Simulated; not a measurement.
Inside a calculation. Model: band-to-band tunnelling and avalanche in a reverse-biased abrupt junction. Computed by a small Python program that keeps every step. Command: `OMP_NUM_THREADS=1 python calculate.py 3003796 3003797 out.jsonl zener walk`. One thread of a shared host (Intel(R) Xeon(R) Processor @ 2.30GHz), about 0.01 s of CPU time with the checks. Intermediate numbers are printed to about 7 digits and carried at full precision; extremes and crossings named in words are read from the listed rows.

Direct Kane tunnelling in the local field (for indirect gaps the mass is an effective fit) and one ionisation coefficient for both carriers. N is the doping of the light side, or N_A N_D/(N_A + N_D) for the symmetric junction; the built-in voltage is taken as E_g/e.

Inputs (values chosen for the exercise, modelled on SiGe):
```
quantity                                               value    unit
band gap at 300 K, E_g                                 0.904      eV
gap narrowing with temperature, -dE_g/dT                0.31   meV/K
reduced tunnelling mass m_r                             0.13     m_0
permittivity eps                                        13.5       -
ionisation prefactor a                                 3e+06    1/cm
ionisation field at 300 K, b                        1.49e+06    V/cm
relative rise of b with temperature                      4.1  1e-4/K
effective doping N                                   1.2e+17  1/cm^3
reverse bias V_R                                         3.1       V
current density that defines tunnel breakdown, J_0        10  A/cm^2
temperature T                                            350       K
```

Junction: symmetric.

Constants: eps_0 = 8.8541878128e-12 F/m; e = 1.602176634e-19 C; m_0 = 9.1093837015e-31 kg; hbar = 1.054571817e-34 J s.

## Junction at the given bias

E_g(T) = E_g - (T - 300 K)(-dE_g/dT); b(T) = b [1 + (rise)(T - 300 K)]; w = sqrt(2 eps eps_0 (V_R + E_g/e)/(e N)); F_m = 2 (V_R + E_g/e)/w; the field falls linearly from F_m to 0 on both sides.

E_g(T) = 0.8885 eV

depletion width w = 222.6974 nm

peak field F_m = 0.3581990 MV/cm

shortest tunnelling distance E_g/(e F_m) = 24.80465 nm

## Kane coefficients and peak generation rate

Kane: G(F) = A F^2 exp(-B/F), A = e^2 sqrt(m_r)/(18 pi hbar^2 sqrt(E_g)), B = pi sqrt(m_r) E_g^(3/2)/(2 e hbar), SI units; J = e int G dx x V_R/(V_R + E_g/e), the last factor making J vanish at zero bias; int G dx = (w/F_m) int_0^F_m G dF by 64 Gauss-Legendre points.

A = 3.722874e+20 1/(cm s V^2)

B = 17.18309 MV/cm

B/F_m = 47.97079

G(F_m) = 7.009351e+10 1/(cm^3 s)

## Tunnel current and multiplication

Avalanche: I = (w/F_m) int_0^F_m a exp(-b/F) dF by 64 Gauss-Legendre points, M = 1/(1 - I), breakdown at I = 1.

tunnel current density = 3.745571e-15 A/cm^2

ionisation integral I = 0.1601288

The estimate e G(F_m) w (F_m/B) V_R/(V_R + E_g/e), which keeps only the region near the peak, gives 4.05e-15 A/cm^2.

## Which breakdown comes first?

V_Z solves J = J_0 and V_A solves I = 1; the lower one is the breakdown voltage; temperature coefficients by a central difference of +/- 10 K.

tunnel breakdown V_Z = 31.80510 V

avalanche breakdown V_A = 7.076788 V

breakdown voltage = 7.076788 V

dV_Z/dT = -29.42596 mV/K

dV_A/dT = 5.343456 mV/K

Avalanche comes first, at 8.0 E_g/e. V_Z falls on heating because the gap shrinks, and V_A rises because carriers lose more energy to phonons.

## Against the doping

The formulas are those given above.

Breakdown:
```
N (1/cm^3)       V_Z (V)   V_A (V)  F_m at breakdown (MV/cm)      first
2.40e+15    1.144906e+03  106.6231                 0.2630039  avalanche
6.00e+15    4.946950e+02   54.5755                 0.2986829  avalanche
1.40e+16    2.279883e+02   29.9260                 0.3400720  avalanche
3.60e+16    9.615479e+01   15.6517                 0.3995311  avalanche
7.20e+16    5.093666e+01    9.8679                 0.4556462  avalanche
1.20e+17    3.180510e+01    7.0768                 0.5061979  avalanche
2.40e+17    1.665695e+01    4.5512                 0.5915927  avalanche
6.00e+17    6.873059e+00    2.5833                 0.7472771  avalanche
1.40e+18    2.811773e+00    1.5659                 0.9597576  avalanche
```

Avalanche comes first in every row. Across the table V_Z + E_g/e scales as N^-0.90 and V_A as N^-0.66: tunnelling needs a nearly fixed field, while avalanche in a thinner layer needs a higher one. Rows with V_A below about 5 E_g/e understate it, since the local law ignores the distance a carrier needs to reach the ionisation energy.

Checks made by the program: field integral against adaptive quadrature in x (relative difference below 1e-10).
